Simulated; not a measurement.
From ratio -V_in/V_out back to metal thickness d: time-domain thermoreflectance: layered heat flow under a modulated pulse train, and what the signal ratio measures. Computed by a small Python program. Command: `OMP_NUM_THREADS=1 python calculate.py 3113416 3113417 out.jsonl tdtr inv`. One thread of a shared host (Intel(R) Xeon(R) Processor @ 2.30GHz), about 0.6 s of CPU time with the checks.

Pulses repeat at 80 MHz; heat is laid down at the surface, all layers are isotropic, and the film is in perfect contact with the substrate.

Inputs (values chosen for the exercise, modelled on aluminium on GaAs): metal conductivity = 170 W/(m K); metal heat capacity = 2.42 MJ/(m^3 K); boundary conductance G under the metal = 290 MW/(m^2 K); film thickness = 9.5 nm; film conductivity = 2.4 W/(m K); film heat capacity = 2.6 MJ/(m^3 K); substrate conductivity kappa = 44.3 W/(m K); substrate heat capacity C = 1.73 MJ/(m^3 K); modulation frequency f = 12 MHz; spot radius w (1/e^2, pump and probe) = 15 micrometre; delay t = 1300 ps.

Stack: metal, film, substrate.

Method:
- For radial wave number k and angular frequency W each layer has u = sqrt(4 pi^2 k^2 + i W C/kappa) and gamma = kappa u. Surface impedance from below: Z = 1/gamma for the substrate; a layer of thickness L maps Z to (Z + tanh(u L)/gamma)/(1 + gamma Z tanh(u L)); a boundary adds 1/G.
- Response per absorbed watt H(W) = 2 pi int_0^(2/w) Z(k, W) exp(-pi^2 k^2 w^2) k dk by 20 Gauss-Legendre points.
- Signal: X + iY = sum_(m = -M..M) H(2 pi (f + m f_r)) exp(i 2 pi m f_r t) exp(-pi (m/M)^2 x 4), f_r = 80 MHz, M = 4000, with H(-W) the complex conjugate of H(W); V_in = X, V_out = Y, ratio = -V_in/V_out.

Question. A run gave the result below. Find the metal thickness d, known to lie between 50 and 110 nm.

ratio -V_in/V_out = 2.746366

Answer.

Each step takes the trial c = (a f_b - b f_a)/(f_b - f_a), f being the result less the target and a, b, c the logarithms of the listed values; c replaces end b, the old b replaces a if the sign of f changed, and otherwise f_a is halved.

Scan of the range:
```
metal thickness d (nm)  ratio -V_in/V_out
50.0                              3.23282
57.0                              3.16263
65.0                              3.06886
74.2                              2.95337
84.6                              2.82156
96.5                              2.67580
110.0                             2.52153
```

False position (Illinois rule, in the logarithm of the input) inside the bracket:
```
step    end a    end b    trial  ratio -V_in/V_out
1     84.6000  96.5000  90.5434            2.74780
2     96.5000  90.5434  90.6580            2.74639
3     96.5000  90.6580  90.6619            2.74634
4     90.6580  90.6619  90.6600            2.74637
```

Ratio -V_in/V_out falls at every point of a 13-point scan of the range (every second point is shown), so one value fits; it is bracketed by 84.6 and 96.5. Answer: metal thickness d = 90.66 nm.
